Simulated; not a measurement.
# Monte Carlo simulation of one carrier in a uniform electric field, step by step

A worked calculation. Computed by a small Python program that keeps every step. Command: `OMP_NUM_THREADS=1 python calculate.py 3023254 3023255 out.jsonl mcfl walk`. One thread of a shared host (Intel(R) Xeon(R) Processor @ 2.30GHz), about 3 s of CPU time with the checks. Intermediate numbers are printed to about 7 digits and carried at full precision; extremes and crossings named in words are read from the listed rows.

The force e F acts along +z. Flights end at the constant total rate Gamma; the part of Gamma that the real rates do not fill is self-scattering, which leaves k unchanged. One valley, no impurities and no intervalley scattering.

Inputs (values chosen for the exercise, modelled on GaN):
```
quantity                                             value    unit
effective mass m                                     0.198     m_0
non-parabolicity alpha                                0.19    1/eV
static permittivity eps_s                              9.7       -
high-frequency permittivity eps_inf                    5.3       -
density rho                                           6150  kg/m^3
sound velocity v_l                                    7980     m/s
acoustic deformation potential D_A                     7.8      eV
optical phonon energy hbar w                          90.3     meV
lattice temperature T                                  100       K
electric field F                                       2.3   kV/cm
energy E_max up to which Gamma must cover the rates    0.4      eV
seed of the random numbers                           57026       -
```

Crystal: polar. Band: Kane.

starting wave vector (1/nm): 0.23  0.29  0.2

Constants: k_B = 1.380649e-23 J/K; e = 1.602176634e-19 C; hbar = 1.054571817e-34 J s; m_0 = 9.1093837015e-31 kg; hbar = 6.582119569e-16 eV s; eps_0 = 8.8541878128e-12 F/m; k_B = 8.617333262e-05 eV/K.

## Total rate Gamma

Kane band: hbar^2 k^2/(2 m) = E (1 + alpha E), speed v = hbar k/(m (1 + 2 alpha E)), states per spin, volume and energy g(E) = m k (1 + 2 alpha E)/(2 pi^2 hbar^2); overlap factors are set to 1. Masses are multiplied by m_0 and all formulas are in SI units. Phonon occupation N_q = 1/(exp(hbar w/(k_B T)) - 1). Acoustic deformation potential (elastic, equipartition, absorption and emission together): 1/tau = 2 pi k_B T D_A^2 g(E)/(hbar rho v_l^2). Polar optical, unscreened: W = e^2 w (1/eps_inf - 1/eps_s) m (1 + 2 alpha E') ln|(k + k')/(k - k')| / (4 pi eps_0 hbar^2 k), times N_q for absorption (E' = E + hbar w) and N_q + 1 for emission (E' = E - hbar w > 0), with alpha = 0 for a parabolic band; mean cosine of the angle <cos> = (k^2 + k'^2)/(2 k k') - 1/ln|(k + k')/(k - k')|. Gamma is 1.05 times the largest total rate on the grid E = (j + 1/2) E_max/400, j = 0..399.

largest total rate = 88.78964 1e12/s

energy of the largest rate = 399.5 meV

Gamma = 93.22912 1e12/s

## Flight 1

Random numbers (0.02 to 0.98, from up to 60 sets tried for early real events), one row a flight:
```
       r1      r2      r3      r4
1  0.5908  0.6196  0.7359  0.8703
2  0.5367  0.0942  0.9207  0.9696
3  0.2680  0.7507  0.7077  0.0977
4  0.6248  0.4341  0.7294  0.5327
5  0.5006  0.2554  0.6449  0.3265
6  0.6686  0.5587  0.9203  0.1748
7  0.8191  0.2990  0.3858  0.9653
```

Flight: t = -ln(r1)/Gamma; k_z grows by e F t/hbar; E follows from the band; dz = (E_end - E_start)/(e F). Use row 1 of the random numbers.

flight time t = 5.644993 fs

k at the end of the flight (1/nm): 0.2300000  0.2900000  0.2019725

energy at the end = 33.99197 meV

displacement dz = 0.6549229 nm

## Scattering event 1

Choice: with cumulative rates in the order acoustic, absorption, emission, the process is the first whose sum exceeds r2 Gamma; if none, self-scattering. Final state: E' = E, E + hbar w or E - hbar w gives k'. Isotropic processes: cos(theta) = 1 - 2 r3 from the z axis, phi = 2 pi r4, k' (sin theta cos phi, sin theta sin phi, cos theta). Polar processes: cos(b) = [1 + xi - (1 + 2 xi)^r3]/xi, xi = 2 k k'/(k - k')^2, b from the old direction n; new direction cos b n + sin b (cos phi e1 + sin phi e2), e1 = (z x n)/|z x n|, e2 = n x e1.

cumulative rates (1e12/s): acoustic 0.1151116, absorption 0.1186369, emission 0.1186369

r2 Gamma = 57.76476 1e12/s

Process chosen: self-scattering

k after event 1, the start of the next flight (1/nm): 0.2300000  0.2900000  0.2019725

## Flight 2

Use row 2 of the random numbers.

flight time t = 6.675125 fs

k at the end of the flight (1/nm): 0.2300000  0.2900000  0.2043050

energy at the end = 34.17199 meV

displacement dz = 0.7826826 nm

## Scattering event 2

The formulas are those given above.

cumulative rates (1e12/s): acoustic 0.1154258, absorption 0.1189502, emission 0.1189502

r2 Gamma = 8.782183 1e12/s

Process chosen: self-scattering

k after event 2, the start of the next flight (1/nm): 0.2300000  0.2900000  0.2043050

## All printed flights

Drift estimate: sum dz / sum t.

Flights:
```
flight    t (fs)  E at the end (meV)   dz (nm)          process  k_x (1/nm)  k_y (1/nm)  k_z (1/nm)
1        5.64499            33.99197  0.654923  self-scattering        0.23        0.29   0.2019725
2        6.67512            34.17199  0.782683  self-scattering        0.23        0.29   0.2043050
3       14.12400            34.55966  1.685537  self-scattering        0.23        0.29   0.2092404
4        5.04482            34.70036  0.611731  self-scattering        0.23        0.29   0.2110032
5        7.42201            34.90949  0.909259  self-scattering        0.23        0.29   0.2135967
6        4.31806            35.03232  0.534077  self-scattering        0.23        0.29   0.2151056
7        2.14042            35.09353  0.266120  self-scattering        0.23        0.29   0.2158535
```

drift estimate from these flights = 119999.9 m/s

7 of the 7 flights end in self-scattering. So few flights say little about the drift velocity: the estimate is noise at this length.

## Low-field mobility from the linear Boltzmann equation

On the grid E_j = (j + 1/2) hbar w/12 up to 20 k_B T + 2 hbar w, solve (sum of rates) l(E) = v(E) + W_abs <cos> l(E + hbar w) + W_em <cos> l(E - hbar w); mu_0 = e sum g v l exp(-E/k_B T)/(3 k_B T sum g exp(-E/k_B T)).

low-field mobility mu_0 = 108327.8 cm^2/(V s)

## Long runs: velocity against field

Each row: 250 carriers from a thermal start, 1600 flights each, the first half discarded, random numbers not printed; the error is the standard error over ten groups; the mean energy is taken at the ends of flights, which sample time evenly. Fields at which more than 0.02 % of the events exceed Gamma are left out.

Monte Carlo results:
```
F (kV/cm)  drift velocity (1e5 m/s)  error (1e5 m/s)  mu_0 F (1e5 m/s)  mean energy (meV)  real events (%)
0.57                           1.40           0.0370           6.17468               33.5            0.214
1.10                           1.66           0.0370          11.91606               33.8            0.343
2.30                           1.83           0.0220          24.91539               35.1            0.629
4.60                           1.95           0.0081          49.83078               37.3            1.200
9.20                           2.03           0.0048          99.66156               40.8            2.360
```

At the lowest field the drift velocity is 0.23 +/- 0.01 of the ohmic value mu_0 F, at the highest 0.02 +/- 0.00. The mean energy goes from 34 to 41 meV against the parabolic-band thermal value 3 k_B T/2 = 13 meV: the carriers heat, more of them reach the emission threshold, where they lose momentum, and the curve bends below the ohmic line. Only 0 to 2 % of the events are real; the rest is the price of a constant Gamma. Where hbar w is several k_B T, energy relaxes slowly and the low-field energies may still be drifting.

Checks made by the program: energy gained in the printed flights against e F dz (relative difference 1e-09).
